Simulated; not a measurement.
# Image-sensor pixel with a pinned photodiode, signal and noise: what changes with what

A buried n layer between a heavily doped p+ surface layer and a p layer is emptied into a floating diffusion, read through a source follower with correlated double sampling (reset noise cancelled). One-dimensional abrupt junctions; no blooming, lag or crosstalk.

Parameters, values chosen for the exercise; material values close to those of silicon: temperature T = 333 K; band gap Eg = 1.1 eV; relative permittivity of the semiconductor eps_r = 11.9; conduction-band density of states at T Nc = 3.23e19 cm^-3; valence-band density of states at T Nv = 3.11e19 cm^-3; photodiode area A = 1 um^2; doping of the buried n layer Nn = 5.5e16 cm^-3; thickness of that layer a = 350 nm; doping of the p layer below Np = 2e15 cm^-3; built-in voltage Vb = 0.8 V; floating-diffusion capacitance Cf = 1.8 fF; usable swing of the floating diffusion dV = 0.7 V; source-follower gain As = 0.83; read noise at the output vn = 130 uV; absorption coefficient (light near 750 nm) al = 0.13 1/um; optical loss before the silicon Rf = 0.18; dead layer x1 = 0.13 um; depth of collection x2 = 2.5 um; generation lifetime tg = 0.015 s; depleted depth Wd = 1.3 um; diffusion dark flux per ni^2 Jd = 1.8e6 x 1e-20 cm^4/s; gain non-uniformity pr = 0.3 %; exposure ti = 10 ms; photons on the photodiode per exposure Ph = 80.

Constants: q = 1.602176634e-19 C, kB = 1.380649e-23 J/K, Vt = kB T/q, eps0 = 8.8541878128e-14 F/cm where lengths are in cm. Results are converted to the units shown.

Each table varies one quantity; the others keep the values above.

## Signal-to-noise ratio against light level

conversion gain CG = q As/Cf; read noise in electrons vn/CG. QE = (1 - Rf)[exp(-al x1) - exp(-al x2)]. ni = sqrt(Nc Nv) exp(-Eg/(2 Vt)), Eg in volts; dark rates ni Wd A/tg (generation) and Jd ni^2 A (diffusion). Signal S = QE Ph; variance = S + dark rate x ti + (vn/CG)^2 + (pr S)^2; SNR = 20 log10(S/noise). The slope is d ln(S/noise)/d ln S.

Signal-to-noise ratio against light level:
```
Ph,S (electrons),noise (electrons),SNR (dB),slope
4.7,1.005,2.067,-6.265,0.8824
14,2.993,2.502,1.556,0.7609
43,9.193,3.530,8.313,0.6311
130,27.79,5.574,13.96,0.5525
400,85.51,9.426,19.15,0.5180
1200,256.5,16.14,24.03,0.5051
3800,812.4,28.66,29.05,0.4984
11000,2352,49.04,33.62,0.4903
35000,7483,89.38,38.46,0.4687
```

What does the comparison show?

The SNR rises from -6.26 to 38.5 dB, and the slope falls from 0.882 to 0.469: 1 where read and dark noise rule, 1/2 for photon shot noise, 0 at the ceiling 1/pr = 50.5 dB. Shot noise equals the noise floor at S = 3.27 electrons and the non-uniformity at S = 1.11e5.

## Effect of the depth of collection

With k = 1 + Nn/Np, the two depletion regions meet at depth x = a sqrt(k)/(1 + sqrt(k)) from the p+ side; pinning voltage Vp = q Nn x^2/(2 eps0 eps_r) - Vb. Electrons in the diode at zero bias: Nn A [a - x0 (1 + 1/sqrt(k))], x0 = sqrt(2 eps0 eps_r Vb/(q Nn)). Floating-diffusion limit Cf dV/q; full well FW is the smaller of the two; conversion gain CG = q As/Cf; read noise in electrons vn/CG. Signal S = QE Ph; variance = S + dark rate x ti + (vn/CG)^2 + (pr S)^2; SNR = 20 log10(S/noise); dynamic range 20 log10(FW/noise at S = 0).

The same in every row: Vp (V) = 2.8337; FW (electrons) = 7864.3; read noise (electrons) = 1.7597; dark rate (electrons/s) = 17.095; dynamic range (dB) = 72.771.

Effect of the depth of collection:
```
x2 (um),QE,SNR (dB)
0.8,0.067254,5.2470
1.3,0.11376,8.2583
2,0.17400,10.520
3.2,0.26532,12.646
5,0.37818,14.361
8,0.51643,15.829
13,0.65495,16.928
20,0.74535,17.521
```

As x2 goes from 0.8 to 20 um, the SNR rises from 5.25 to 17.5 dB and the dynamic range stays at 72.8 dB. QE rises from 0.0673 to 0.745; the absorption length is 7.69 um. In every row Vp passes 2 V, too high to empty the diode fully into a floating diffusion at usual supplies.

A small program, `OMP_NUM_THREADS=1 python calculate.py 2630102 2630103 out.jsonl`; Intel Xeon 2.30GHz, shared host, one thread, about 0.01 s.
